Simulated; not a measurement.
Inside a calculation: virtual-crystal alloy A(1-x)B(x) in sp3s* tight binding. Values are carried at full precision from step to step, so a last printed digit may differ when a step is redone from the rounded ones.

Virtual crystal: a(x) = (1 - x) aA + x aB (Vegard); the six levels are averaged linearly; the seven couplings follow Harrison's rule, V(x) a(x)^2 = (1 - x) V_A aA^2 + x V_B aB^2. No spin-orbit coupling and no disorder. Gaps are measured from the top of the valence band at Gamma; the Delta value is the minimum on (kx,0,0) for kx from 0.5 to 1.

Values chosen for the exercise (A near a published set for GaAs, B for InAs; such sets place X and L only to about 0.5 eV; not measured data): aA = 5.658 angstrom (lattice constant of A); aB = 6.053 angstrom (of B); pA = (-8.342, 1.038, -2.651, 3.682, 8.621, 6.742, -6.436, 1.954, 5.089, 4.478, 5.774, 4.859, 4.819) eV (order Esa, Epa, Esc, Epc, Exa, Exc, Vss, Vxx, Vxy, Vsapc, Vscpa, Vxapc, Vpaxc); pB = (-9.535, 0.912, -2.722, 3.717, 7.4, 6.74, -5.61, 1.842, 4.476, 3.025, 5.417, 3.387, 3.902) eV (the same for B); x = 0.37 (fraction of B).

## Parameters of the alloy

Form a(x) and the thirteen parameters.

a(x) = 5.8041 angstrom

parameters (eV): Esa -8.7834, Epa 0.9914, Esc -2.6773, Epc 3.6949, Exa 8.1692, Exc 6.7413, Vss -6.1106, Vxx 1.9110, Vxy 4.8478, Vsapc 3.8981, Vscpa 5.6366, Vxapc 4.2719, Vpaxc 4.4552

Against a plain linear average the 1/a^2 rule changes Vss by +19.8 meV and Vxy by -14.4 meV.

## Levels at Gamma

The parameters stand in the order Esa, Epa, Esc, Epc, Exa, Exc, Vss, Vxx, Vxy, Vsapc, Vscpa, Vxapc, Vpaxc. At k = 0 the s levels are the roots of [[Esa, Vss], [Vss, Esc]] and the p levels those of [[Epa, Vxx], [Vxx, Epc]]; the direct gap runs from the lower p root to the lower of the two upper roots.

s roots (eV): [-12.5612, 1.1005]

p roots (eV): [0.0024, 4.6840]

direct gap = 1.0981 eV

The lowest empty level at Gamma is s-like.

## The Hamiltonian at X

sp3s* tight binding, nearest neighbours only: anion (a) at 0, cation (c) at a/4 (1,1,1), orbitals s, px, py, pz, s* on each; k in units of 2 pi/a. With phases e_j = exp(i (pi/2) k.n_j) for n = (1,1,1), (1,-1,-1), (-1,1,-1), (-1,-1,1): g0 = (e1+e2+e3+e4)/4, g1 = (e1+e2-e3-e4)/4, g2 = (e1-e2+e3-e4)/4, g3 = (e1-e2-e3+e4)/4. The diagonal holds the levels Esa, Epa, Exa (s*) and Esc, Epc, Exc. Anion-cation block: <sa|sc> = Vss g0; <sa|xc> = Vsapc g1; <xa|sc> = -Vscpa g1; <xa|xc> = Vxx g0; <xa|yc> = <ya|xc> = Vxy g3, <xa|zc> = <za|xc> = Vxy g2, <ya|zc> = <za|yc> = Vxy g1; <s*a|xc> = Vxapc g1; <xa|s*c> = -Vpaxc g1; y and z take g2 and g3 in place of g1; s-s* and s*-s* vanish.

k = (1,0,0); parameters in the order Esa, Epa, Esc, Epc, Exa, Exc, Vss, Vxx, Vxy, Vsapc, Vscpa, Vxapc, Vpaxc.

g0, g1, g2, g3: [0.0000, 1.0000i, 0.0000, 0.0000]

H (eV), rows sa, xa, ya, za, s*a, sc, xc, yc, zc, s*c and columns alike:
```
[[-8.7834, 0, 0, 0, 0, 0, 3.8981i, 0, 0, 0],
 [0, 0.9914, 0, 0, 0, -5.6366i, 0, 0, 0, -4.4552i],
 [0, 0, 0.9914, 0, 0, 0, 0, 0, 4.8478i, 0],
 [0, 0, 0, 0.9914, 0, 0, 0, 4.8478i, 0, 0],
 [0, 0, 0, 0, 8.1692, 0, 4.2719i, 0, 0, 0],
 [0, 5.6366i, 0, 0, 0, -2.6773, 0, 0, 0, 0],
 [-3.8981i, 0, 0, 0, -4.2719i, 0, 3.6949, 0, 0, 0],
 [0, 0, 0, -4.8478i, 0, 0, 0, 3.6949, 0, 0],
 [0, 0, -4.8478i, 0, 0, 0, 0, 0, 3.6949, 0],
 [0, 4.4552i, 0, 0, 0, 0, 0, 0, 0, 6.7413]]
```

## Levels at X

Diagonalise H; four bands are filled. The top of the valence band is the lower p root at Gamma.

levels (eV): [-9.9825, -7.2981, -2.6896, -2.6896, 2.0903, 2.4842, 7.3759, 7.3759, 9.8692, 10.9730]

gap from the valence top to X = 2.0880 eV

## The three valleys

The same at Gamma, along Delta and at L.

gaps (eV): Gamma 1.0981, Delta 2.0880, L 1.5241

position of the Delta minimum = 1.000 2 pi/a

In this model the alloy is direct, with its lowest valley at Gamma and the next 426 meV above. The bowing from disorder and bond relaxation, left out here, lowers real gaps, by tenths of an eV in badly matched pairs.

## Checks

- Direct gap from the blocks against the full matrix: both 1.09813.

(a small program, `OMP_NUM_THREADS=1 python calculate.py 1452880 1452881 out.jsonl`, Intel(R) Xeon(R) Processor @ 2.30GHz, 1 thread, shared host, about 0.04 s.)
